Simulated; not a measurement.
Gas equilibrium in the Si-H-Cl system over solid silicon: deposition, etching and selectivity: one step, computed by a small program.

Ideal gas over pure silicon; species H2, HCl, SiCl4, SiHCl3, SiH2Cl2, SiCl2; Cl2 and SiH4 are negligible. Pressures in bar.

Problem. Deposition or etching. (Si/Cl) in equilibrium = sum of silicon species/(sum c p). Yield = 1 - (Si/Cl)eq/(Si/Cl)feed: positive for deposition, negative for etching. The feed is at the boundary when y_s/(Cl per H2) equals the equilibrium ratio.

Inputs (values chosen for the exercise, modelled on the Si-H-Cl system): temperature T = 1060 K.

Silicon source: SiH2Cl2.

partial pressures (bar): H2 0.009949098, HCl 5.026508e-05, SiCl4 4.133701e-08, SiHCl3 1.106665e-07, SiH2Cl2 3.883659e-08, SiCl2 4.459448e-07

Si/Cl in the feed = 0.5

Give: Si/Cl in equilibrium; equilibrium yield; share of chlorine as HCl.

Solution.

Si/Cl in equilibrium = 0.01231

equilibrium yield = 0.9754

share of chlorine as HCl = 0.9716

Up to 98 % of the silicon fed can deposit. Caution: at this temperature surface kinetics limit the rate, and the equilibrium yield only bounds the size of the real one.

The run behind this took 0.2 s on one thread of Intel Xeon at 2.3 GHz. The host was shared with other jobs.
